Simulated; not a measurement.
From one set of inputs to another, one input at a time: sublimation growth of silicon carbide: vapour species, transport through an inert gas, growth rate and heat balance. Computed by a small Python program. Command: `OMP_NUM_THREADS=1 python calculate.py 3120374 3120375 out.jsonl pvt ladder`. One thread of a shared host (Intel(R) Xeon(R) Processor @ 2.30GHz), about 0.01 s of CPU time with the checks.

One-dimensional transport from source to seed; both surfaces are in equilibrium with SiC and carbon. Silicon is in excess in the vapour, so the carbon flux sets the growth. Molar volume of SiC 12.47 cm^3/mol; masses 28.09, 68.18 and 52.11 g/mol for Si, Si2C and SiC2.

The inputs printed are set A. Inputs not listed in the table keep their values of set A, so the rows need not describe a real material.

Inputs (values chosen for the exercise, of the order of those over SiC in contact with graphite):
```
quantity                             value      unit
A(Si)                                12.81         -
B(Si)                                27460         K
A(Si2C)                              14.93         -
B(Si2C)                              34240         K
A(SiC2)                              15.13         -
B(SiC2)                              34090         K
seed temperature T                    2490         K
source less seed temperature            16         K
gap L                                    3        cm
inert gas pressure p                   820        Pa
diffusivity at 273 K and 1e5 Pa       0.12    cm^2/s
temperature exponent of D             1.76         -
sticking coefficient alpha               1         -
thermal conductivity of the crystal   0.29  W/(cm K)
heat released per mole of SiC          615    kJ/mol
boule length                           2.5        cm
```

Constants: k_B = 1.380649e-23 J/K; u = 1.6605390666e-27 kg; N_A = 6.02214076e+23 1/mol.

Method:
- log10(p_i/Pa) = A_i - B_i/T.
- Si/C = (p_Si + 2 p_Si2C + p_SiC2)/(p_Si2C + 2 p_SiC2); the carbon carried is p_Si2C + 2 p_SiC2.
- D = D0 (T_m/273)^n (1e5/p) at the mean temperature T_m. Flux of species i: J_i = (p_source - p_seed)/(R_d + R_i), R_d = k_B T_m L/D, R_i = 2 sqrt(2 pi m_i k_B T_m)/alpha for the two surfaces. Growth rate = (J_Si2C + 2 J_SiC2) V_m/N_A.
- Excess silicon = (J_Si + 2 J_Si2C + J_SiC2)/(J_Si2C + 2 J_SiC2) - 1.
- The heat of growth q = rate x heat/V_m must flow back through the boule and raises its face by q h/k. With the back of the boule held at T, the face sits at T + x where x = q(T + x, dT - x) h/k; other heat flows are left out.

Each row keeps all changes above it:
```
input moved                                     from    to  growth rate (mm/h)  rate with self-heating (mm/h)  Si/C in the vapour at the seed
set A                                              -     -             0.07961                        0.07557                           1.687
gap L (cm)                                         3   4.5             0.05342                        0.05157                           1.687
boule length (cm)                                2.5   3.9             0.05342                        0.05058                           1.687
thermal conductivity of the crystal (W/(cm K))  0.29   0.2             0.05342                        0.04939                           1.687
sticking coefficient alpha                         1  0.31             0.05192                        0.04811                           1.687
seed temperature T (K)                          2490  2290             0.00375                        0.00372                           2.299
source less seed temperature (K)                  16    93             0.03969                        0.03948                           2.299
diffusivity at 273 K and 1e5 Pa (cm^2/s)        0.12   0.1             0.03329                        0.03313                           2.299
```

Where does the difference come from?

Growth rate goes from 0.0796 to 0.0333, a factor 0.418 in all. The largest single move comes from seed temperature T (a factor 0.0721), and source less seed temperature works against it (a factor 10.6). Rate with self-heating goes from 0.0756 to 0.0331, a factor 0.438 in all. The largest single move comes from seed temperature T (a factor 0.0774), and source less seed temperature works against it (a factor 10.6). Si/C in the vapour at the seed goes from 1.69 to 2.30, a factor 1.36 in all. The largest single move comes from seed temperature T (a factor 1.36). The single moves hold for this order of the switches; the total does not depend on the order.

Extremes, crossings and ranges named in words are read from the listed rows.
